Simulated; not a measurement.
p-channel MOS with a buried SiGe layer: buried and surface channels: one step of the calculation.

Gate, insulator, undoped silicon cap (tc), undoped SiGe layer (tw), n-type body with full ionisation. One permittivity for all semiconductor layers. u is the upward band bending at the top of the SiGe layer, where the buried holes p2 sit as a sheet; the surface holes p1 sit at the insulator. Each sheet is one two-dimensional band: p = D Vt ln(1 + exp(eta)), D = m m0 q/(pi hbar^2). E0 = Eg - Vt ln(Nc/Nd) is the height of the Fermi level above the valence edge in the neutral body. Cox = eps0 eox/tox.

Question. New u. Depletion below the SiGe: u - Vt = q Nd W^2/(2 eps0 eps_r) + q Nd W tw/(eps0 eps_r); N_dep = Nd W; eta2 = (u + kv x - Eq - E0)/Vt; us = u + q (N_dep + p2) tc/(eps0 eps_r); eta1 = (us - Eq - E0)/Vt; Vg = Vfb - us - q (N_dep + p1 + p2)/Cox. Newton step u(new) = u - (Vg(u) - Vg)/s, s = dVg/du by central differences over 1e-6 V.

Inputs (values chosen for the exercise); band and dielectric values close to those of silicon:

| symbol | value | unit | meaning |
|---|---|---|---|
| T | 350 | K | temperature |
| Eg | 1.1 | eV | band gap |
| eps_r | 11.5 |  | relative permittivity |
| Nc | 3.48e19 | cm^-3 | conduction-band density of states at T |
| eox | 24.5 |  | relative permittivity of the gate insulator (close to zirconium oxide) |
| tox | 9 | nm | insulator thickness |
| Nd | 2.9e17 | cm^-3 | donor density of the body below the channel |
| Vfb | 0.73 | V | flat-band voltage |
| x | 0.36 |  | germanium fraction of the buried layer |
| kv | 0.74 | eV | valence-band offset per unit of x |
| tc | 3.8 | nm | silicon cap thickness |
| tw | 6.5 | nm | thickness of the SiGe layer |
| m1 | 0.52 | m0 | density-of-states mass of holes at the surface |
| m2 | 0.34 | m0 | density-of-states mass of holes in the SiGe |
| Eq | 0.07 | eV | quantisation energy, taken equal in both channels |
| Vg | -0.49 | V | gate voltage |

Constants: q = 1.602176634e-19 C, kB = 1.380649e-23 J/K, hbar = 1.054571817e-34 J s, m0 = 9.1093837015e-31 kg, Vt = kB T/q, eps0 = 8.8541878128e-14 F/cm where lengths are in cm. Results are converted to the units shown.

u after iteration 1 = 0.75625839 V

Wanted: W; N_dep; p2; us; p1; Vg(u); s; u after iteration 2.

Answer.

W = 50.29 nm
N_dep = 1.458e12 cm^-2
p2 = 2.765e12 cm^-2
us = 1.009 V
p1 = 2.965e12 cm^-2
Vg(u) = -0.7566 V
s = -36.51
u after iteration 2 = 0.7490 V

Range of the model: Fixed quantisation energies and sheet charges are rough: real levels rise with the field, and thin caps let the two channels merge.

Numbers from a small program (`OMP_NUM_THREADS=1 python calculate.py 2042064 2042065 out.jsonl`; about 0.02 s on one thread of a shared Intel Xeon 2.30GHz).
